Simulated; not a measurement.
Band-to-band tunnelling and avalanche in a reverse-biased abrupt junction. Changing the temperature T. Computed by a small Python program. Command: `OMP_NUM_THREADS=1 python calculate.py 3026366 3026367 out.jsonl zener sweep`. One thread of a shared host (Intel(R) Xeon(R) Processor @ 2.30GHz), about 0.03 s of CPU time with the checks.

Direct Kane tunnelling in the local field (for indirect gaps the mass is an effective fit) and one ionisation coefficient for both carriers. N is the doping of the light side, or N_A N_D/(N_A + N_D) for the symmetric junction; the built-in voltage is taken as E_g/e.

Inputs (values chosen for the exercise, modelled on SiGe): band gap at 300 K, E_g = 0.909 eV; gap narrowing with temperature, -dE_g/dT = 0.31 meV/K; reduced tunnelling mass m_r = 0.11 m_0; permittivity eps = 13.5; ionisation prefactor a = 3e+06 1/cm; ionisation field at 300 K, b = 1.43e+06 V/cm; relative rise of b with temperature = 7 1e-4/K; effective doping N = 1.4e+17 1/cm^3; reverse bias V_R = 1.7 V; current density that defines tunnel breakdown, J_0 = 10 A/cm^2.

Junction: one-sided.

Constants: eps_0 = 8.8541878128e-12 F/m; e = 1.602176634e-19 C; m_0 = 9.1093837015e-31 kg; hbar = 1.054571817e-34 J s.

Method:
- E_g(T) = E_g - (T - 300 K)(-dE_g/dT); b(T) = b [1 + (rise)(T - 300 K)]; w = sqrt(2 eps eps_0 (V_R + E_g/e)/(e N)); F_m = 2 (V_R + E_g/e)/w; the field falls linearly from F_m to 0 across w.
- Kane: G(F) = A F^2 exp(-B/F), A = e^2 sqrt(m_r)/(18 pi hbar^2 sqrt(E_g)), B = pi sqrt(m_r) E_g^(3/2)/(2 e hbar), SI units; J = e int G dx x V_R/(V_R + E_g/e), the last factor making J vanish at zero bias; int G dx = (w/F_m) int_0^F_m G dF by 64 Gauss-Legendre points.
- Avalanche: I = (w/F_m) int_0^F_m a exp(-b/F) dF by 64 Gauss-Legendre points, M = 1/(1 - I), breakdown at I = 1.
- V_Z solves J = J_0 and V_A solves I = 1; the lower one is the breakdown voltage; temperature coefficients by a central difference of +/- 10 K.

One run for each value:
```
temperature T (K)  tunnel current density (A/cm^2)  tunnel breakdown V_Z (V)  avalanche breakdown V_A (V)
150                                     5.3482e-19                    29.123                       4.6241
200                                     1.8095e-18                    27.885                       4.9822
250                                     6.0967e-18                    26.681                       5.3480
300                                     2.0454e-17                    25.509                       5.7215
350                                     6.8326e-17                    24.370                       6.1026
400                                     2.2722e-16                    23.263                       6.4913
450                                     7.5221e-16                    22.187                       6.8874
```

What does the table show, and why?

Over the rows, tunnel current density (A/cm^2) rises from 5.35e-19 to 7.52e-16 (exponent d ln y / d ln x 4.2 between the first rows and 10 between the last); tunnel breakdown V_Z (V) falls from 29.1 to 22.2 (exponent d ln y / d ln x -0.15 between the first rows and -0.40 between the last); avalanche breakdown V_A (V) rises from 4.62 to 6.89 (exponent d ln y / d ln x 0.26 between the first rows and 0.50 between the last). J changes by a factor 1410 over 300 K, only through E_g; a current activated by half the gap at 300 K would change by about 1e10.

Caution (rows 150): V_A is below about 5 E_g/e, where the local law understates it, since it ignores the distance a carrier needs to reach the ionisation energy.
